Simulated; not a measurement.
Inside a calculation. Model: p-channel MOS with a buried SiGe layer: buried and surface channels.

A small program, `OMP_NUM_THREADS=1 python calculate.py 2042208 2042209 out.jsonl`; Intel Xeon 2.30GHz, shared host, one thread, about 0.03 s. Printed values are rounded.

Gate, insulator, undoped silicon cap (tc), undoped SiGe layer (tw), n-type body with full ionisation. One permittivity for all semiconductor layers. u is the upward band bending at the top of the SiGe layer, where the buried holes p2 sit as a sheet; the surface holes p1 sit at the insulator. Each sheet is one two-dimensional band: p = D Vt ln(1 + exp(eta)), D = m m0 q/(pi hbar^2). E0 = Eg - Vt ln(Nc/Nd) is the height of the Fermi level above the valence edge in the neutral body. Cox = eps0 eox/tox.

Values chosen for this exercise; band and dielectric values close to those of silicon: temperature T = 200 K; band gap Eg = 1.11 eV; relative permittivity eps_r = 11.5; conduction-band density of states at T Nc = 1.52e19 cm^-3; relative permittivity of the gate insulator (close to aluminium oxide) eox = 8.76; insulator thickness tox = 4.9 nm; donor density of the body below the channel Nd = 2.2e17 cm^-3; flat-band voltage Vfb = 0.37 V; germanium fraction of the buried layer x = 0.3; valence-band offset per unit of x kv = 0.78 eV; silicon cap thickness tc = 4.3 nm; thickness of the SiGe layer tw = 6.5 nm; density-of-states mass of holes at the surface m1 = 0.5 m0; density-of-states mass of holes in the SiGe m2 = 0.29 m0; hole mobility at the surface u1 = 57 cm^2/(V s); hole mobility in the SiGe u2 = 180 cm^2/(V s); quantisation energy, taken equal in both channels Eq = 0.02 eV; gate voltage Vg = -1.07 V.

Constants: q = 1.602176634e-19 C, kB = 1.380649e-23 J/K, hbar = 1.054571817e-34 J s, m0 = 9.1093837015e-31 kg, Vt = kB T/q, eps0 = 8.8541878128e-14 F/cm where lengths are in cm. Results are converted to the units shown.

Range of the model: Fixed quantisation energies and sheet charges are rough: real levels rise with the field, and thin caps let the two channels merge.

## Starting value

u = 0.86 V.

u at the start = 0.86 V

## Iteration 1: new u

Depletion below the SiGe: u - Vt = q Nd W^2/(2 eps0 eps_r) + q Nd W tw/(eps0 eps_r); N_dep = Nd W; eta2 = (u + kv x - Eq - E0)/Vt; us = u + q (N_dep + p2) tc/(eps0 eps_r); eta1 = (us - Eq - E0)/Vt; Vg = Vfb - us - q (N_dep + p1 + p2)/Cox. Newton step u(new) = u - (Vg(u) - Vg)/s, s = dVg/du by central differences over 1e-6 V.

W = 63.5811 nm
N_dep = 1.39879e12 cm^-2
p2 = 4.71257e12 cm^-2
us = 1.27349 V
p1 = 4.52176e13 cm^-2
Vg(u) = -6.09886 V
s = -197.054
u after iteration 1 = 0.834480 V

## Iteration 2: new u

As before.

W = 62.5212 nm
N_dep = 1.37547e12 cm^-2
p2 = 2.25593e12 cm^-2
us = 1.08018 V
p1 = 5.67438e12 cm^-2
Vg(u) = -1.65208 V
s = -123.286
u after iteration 2 = 0.829758 V

## Iteration 3: new u

As before.

W = 62.3233 nm
N_dep = 1.37111e12 cm^-2
p2 = 1.89614e12 cm^-2
us = 1.05082 V
p1 = 1.90706e12 cm^-2
Vg(u) = -1.20455 V
s = -65.1281
u after iteration 3 = 0.827692 V

## Course of the iteration

Stop when the step is below 1e-10 V, or after 40 iterations.

Course of the iteration:

| iteration | u before the step (V) | step (V) |
|---|---|---|
| 1 | 0.86 | -0.0255 |
| 2 | 0.834480 | -4.72e-3 |
| 3 | 0.829758 | -2.07e-3 |
| 4 | 0.827692 | -5.26e-4 |
| 5 | 0.827167 | -2.90e-5 |
| 6 | 0.827138 | -8.19e-8 |
| 7 | 0.827138 | -6.52e-13 |

Converged in 7 iterations.

## Hole sheets and mean mobility

converged u = 0.827138 V

Depletion below the SiGe: u - Vt = q Nd W^2/(2 eps0 eps_r) + q Nd W tw/(eps0 eps_r); N_dep = Nd W; eta2 = (u + kv x - Eq - E0)/Vt; us = u + q (N_dep + p2) tc/(eps0 eps_r); eta1 = (us - Eq - E0)/Vt; Vg = Vfb - us - q (N_dep + p1 + p2)/Cox. Share p2/(p1 + p2); mean mobility (u1 p1 + u2 p2)/(p1 + p2); field in the cap q (N_dep + p2)/(eps0 eps_r).

p2 = 1.71254e12 cm^-2
p1 = 9.14014e11 cm^-2
share in the SiGe = 65.2010 %
mean mobility = 137.197 cm^2/(V s)
field in the cap = 0.484828 MV/cm
drop across the cap = 0.208476 V

The drop across the cap is 0.891 of the offset kv x = 0.234 eV, so the surface is the shallower well for holes.
